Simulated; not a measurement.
Scattering rates of a carrier in a spherical band by Fermi's golden rule. Changing the ionised impurity density N_I. Computed by a small Python program. Command: `OMP_NUM_THREADS=1 python calculate.py 3025544 3025545 out.jsonl scatter sweep`. One thread of a shared host (Intel(R) Xeon(R) Processor @ 2.30GHz), about 0.01 s of CPU time with the checks.

For isotropic or elastic processes the rate listed is the momentum relaxation rate; for polar optical scattering the out-scattering rate W and the momentum rate W (1 - (k'/k) <cos>) differ. Transfer to upper valleys is left out, so total rates above their minima (about 0.3 eV in GaAs) are too low.

Inputs (values chosen for the exercise, for a model polar semiconductor): effective mass m = 0.2 m_0; static permittivity eps_s = 9.96; high-frequency permittivity eps_inf = 6.52; density rho = 4840 kg/m^3; sound velocity v_l = 6270 m/s; acoustic deformation potential D_A = 6 eV; optical phonon energy hbar w = 91.5 meV; piezoelectric coupling K = 0.025; temperature T = 77 K; carrier energy E = 110 meV; neutral impurity density N_n = 2.5e+16 1/cm^3.

Crystal: polar. Band: parabolic. Impurity formula: Conwell-Weisskopf. Further scattering: neutral impurities.

Constants: eps_0 = 8.8541878128e-12 F/m; e = 1.602176634e-19 C; m_0 = 9.1093837015e-31 kg; hbar = 1.054571817e-34 J s; k_B = 1.380649e-23 J/K; k_B = 8.617333262e-05 eV/K; hbar = 6.582119569e-16 eV s.

Method:
- Parabolic band: E = hbar^2 k^2/(2 m), speed v = hbar k/m, states per spin, volume and energy g(E) = m k/(2 pi^2 hbar^2). Masses are multiplied by m_0 and all formulas are in SI units.
- Singly charged impurities, momentum relaxation: 1/tau = N_I e^4 m (1 + 2 alpha E) Phi/(8 pi (eps_s eps_0)^2 hbar^3 k^3), with alpha = 0 for a parabolic band.
- Conwell-Weisskopf: Phi = ln(1 + y^2), y = 4 pi eps_s eps_0 E N_I^(-1/3)/e^2 (largest impact parameter N_I^(-1/3)/2).
- Phonon occupation N_q = 1/(exp(hbar w/(k_B T)) - 1).
- Acoustic deformation potential (elastic, equipartition, absorption and emission together): 1/tau = 2 pi k_B T D_A^2 g(E)/(hbar rho v_l^2).
- Polar optical, unscreened: W = e^2 w (1/eps_inf - 1/eps_s) m (1 + 2 alpha E') ln|(k + k')/(k - k')| / (4 pi eps_0 hbar^2 k), times N_q for absorption (E' = E + hbar w) and N_q + 1 for emission (E' = E - hbar w > 0), with alpha = 0 for a parabolic band; mean cosine of the angle <cos> = (k^2 + k'^2)/(2 k k') - 1/ln|(k + k')/(k - k')|.
- Momentum rate of a polar process: W (1 - (k'/k) <cos>).
- Piezoelectric (elastic, unscreened, momentum relaxation): 1/tau = e^2 K^2 k_B T m (1 + 2 alpha E)/(2 pi eps_s eps_0 hbar^3 k), with alpha = 0 for a parabolic band.
- Neutral impurities (Erginsoy): 1/tau = 20 N_n a_B hbar/m, a_B = 4 pi eps_s eps_0 hbar^2/(m e^2).
- Rates add: 1/tau_m is the sum, and the mean free path is v tau_m.

One run for each value; columns: (1) ionised impurity density N_I (1/cm^3); (2) ionised-impurity rate (1/s); (3) momentum relaxation time tau_m (fs); (4) mean free path (nm); (5) y:
```
(1)              (2)     (3)     (4)     (5)
1.00e+14  1.2172e+09  34.177  15.033  163.92
4.20e+14  4.6328e+09  34.173  15.031  101.60
1.80e+15  1.7771e+10  34.158  15.024   62.55
7.50e+15  6.5534e+10  34.102  15.000   38.87
3.20e+16  2.4271e+11  33.897  14.910   23.97
1.30e+17  8.4143e+11  33.223  14.613   15.02
5.60e+17  2.9787e+12  31.020  13.644    9.23
2.40e+18  1.0041e+13  25.446  11.192    5.68
1.00e+19  3.1039e+13  16.585   7.295    3.53
```

Describe and explain the trends.

Over the rows, ionised-impurity rate (1/s) rises from 1.22e9 to 3.10e13 (exponent d ln y / d ln x 0.93 between the first rows and 0.79 between the last); momentum relaxation time tau_m (fs) falls from 34.2 to 16.6 (exponent d ln y / d ln x -8.1e-5 between the first rows and -0.30 between the last); mean free path (nm) falls from 15.0 to 7.29 (exponent d ln y / d ln x -8.1e-5 between the first rows and -0.30 between the last). At the low end the exponent of ionised-impurity rate is 0.93, close to 1: each impurity scatters on its own. The impurity rate grows more slowly than N_I because Phi shrinks as the largest impact parameter does: the rate per impurity falls by a factor 3.92 over the table. It passes half of the total rate between 2.40e18 and 1.00e19 per cm^3.

Caution (all rows): Erginsoy's formula holds for k a_B below about 0.5 and for dopants that stay neutral, which means low temperature; elsewhere it is only a rough constant rate.

Extremes, crossings and ranges named in words are read from the listed rows.
